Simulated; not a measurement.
# Band-to-band tunnelling and avalanche in a reverse-biased abrupt junction, step by step

A worked calculation. Computed by a small Python program that keeps every step. Command: `OMP_NUM_THREADS=1 python calculate.py 3006907 3006908 out.jsonl zener walk`. One thread of a shared host (Intel(R) Xeon(R) Processor @ 2.30GHz), about 0.01 s of CPU time with the checks. Intermediate numbers are printed to about 5 digits and carried at full precision; extremes and crossings named in words are read from the listed rows.

Direct Kane tunnelling in the local field (for indirect gaps the mass is an effective fit) and one ionisation coefficient for both carriers. N is the doping of the light side, or N_A N_D/(N_A + N_D) for the symmetric junction; the built-in voltage is taken as E_g/e.

Inputs (values chosen for the exercise, modelled on GaAs):

| quantity | value | unit |
|---|---|---|
| band gap at 300 K, E_g | 1.4 | eV |
| gap narrowing with temperature, -dE_g/dT | 0.43 | meV/K |
| reduced tunnelling mass m_r | 0.056 | m_0 |
| permittivity eps | 12.9 | - |
| ionisation prefactor a | 3.3e+06 | 1/cm |
| ionisation field at 300 K, b | 1.95e+06 | V/cm |
| relative rise of b with temperature | 8.4 | 1e-4/K |
| effective doping N | 2.1e+17 | 1/cm^3 |
| reverse bias V_R | 0.72 | V |
| current density that defines tunnel breakdown, J_0 | 0.1 | A/cm^2 |
| temperature T | 300 | K |

Junction: symmetric.

Constants: eps_0 = 8.8541878128e-12 F/m; e = 1.602176634e-19 C; m_0 = 9.1093837015e-31 kg; hbar = 1.054571817e-34 J s.

## Junction at the given bias

E_g(T) = E_g - (T - 300 K)(-dE_g/dT); b(T) = b [1 + (rise)(T - 300 K)]; w = sqrt(2 eps eps_0 (V_R + E_g/e)/(e N)); F_m = 2 (V_R + E_g/e)/w; the field falls linearly from F_m to 0 on both sides.

E_g(T) = 1.4 eV

depletion width w = 119.97 nm

peak field F_m = 0.35341 MV/cm

shortest tunnelling distance E_g/(e F_m) = 39.614 nm

## Kane coefficients and peak generation rate

Kane: G(F) = A F^2 exp(-B/F), A = e^2 sqrt(m_r)/(18 pi hbar^2 sqrt(E_g)), B = pi sqrt(m_r) E_g^(3/2)/(2 e hbar), SI units; J = e int G dx x V_R/(V_R + E_g/e), the last factor making J vanish at zero bias; int G dx = (w/F_m) int_0^F_m G dF by 64 Gauss-Legendre points.

A = 1.9465e+20 1/(cm s V^2)

B = 22.306 MV/cm

B/F_m = 63.118

G(F_m) = 9422.6 1/(cm^3 s)

Caution: V_R is below E_g/e, so the field drops by more than a quarter along the tunnelling path and the local Kane formula overestimates the current.

## Tunnel current and multiplication

Avalanche: I = (w/F_m) int_0^F_m a exp(-b/F) dF by 64 Gauss-Legendre points, M = 1/(1 - I), breakdown at I = 1.

tunnel current density = 9.1728e-23 A/cm^2

ionisation integral I = 0.021794

The estimate e G(F_m) w (F_m/B) V_R/(V_R + E_g/e), which keeps only the region near the peak, gives 9.75e-23 A/cm^2.

## Which breakdown comes first?

V_Z solves J = J_0 and V_A solves I = 1; the lower one is the breakdown voltage; temperature coefficients by a central difference of +/- 10 K.

tunnel breakdown V_Z = 19.418 V

avalanche breakdown V_A = 6.6139 V

breakdown voltage = 6.6139 V

dV_Z/dT = -16.556 mV/K

dV_A/dT = 10.906 mV/K

Avalanche comes first, at 4.7 E_g/e. V_Z falls on heating because the gap shrinks, and V_A rises because carriers lose more energy to phonons. Caution: V_A is below about 5 E_g/e, where the local law understates it, since it ignores the distance a carrier needs to reach the ionisation energy.

## Against the doping

The formulas are those given above.

Breakdown:

| N (1/cm^3) | V_Z (V) | V_A (V) | F_m at breakdown (MV/cm) | first |
|---|---|---|---|---|
| 4.20e+15 | 7.6173e+02 | 102.14 | 0.3493 | avalanche |
| 1.00e+16 | 3.4044e+02 | 54.28 | 0.3952 | avalanche |
| 2.50e+16 | 1.4529e+02 | 28.33 | 0.4567 | avalanche |
| 6.30e+16 | 6.1259e+01 | 14.95 | 0.5376 | avalanche |
| 1.30e+17 | 3.0854e+01 | 9.14 | 0.6200 | avalanche |
| 2.10e+17 | 1.9418e+01 | 6.61 | 0.6871 | avalanche |
| 4.20e+17 | 9.6978e+00 | 4.14 | 0.8081 | avalanche |
| 1.00e+18 | 3.7099e+00 | 2.29 | 1.0169 | avalanche |
| 2.50e+18 | 9.4596e-01 | 1.19 | 1.2827 | tunnelling |

The mechanism changes between 1.00e18 and 2.50e18 per cm^3. Across the table V_Z + E_g/e scales as N^-0.91 and V_A as N^-0.70: tunnelling needs a nearly fixed field, while avalanche in a thinner layer needs a higher one. Rows with V_Z below E_g/e understate it, since the local Kane formula overestimates the current there. Rows with V_A below about 5 E_g/e understate it, since the local law ignores the distance a carrier needs to reach the ionisation energy.

Checks made by the program: field integral against adaptive quadrature in x (relative difference 7e-10).
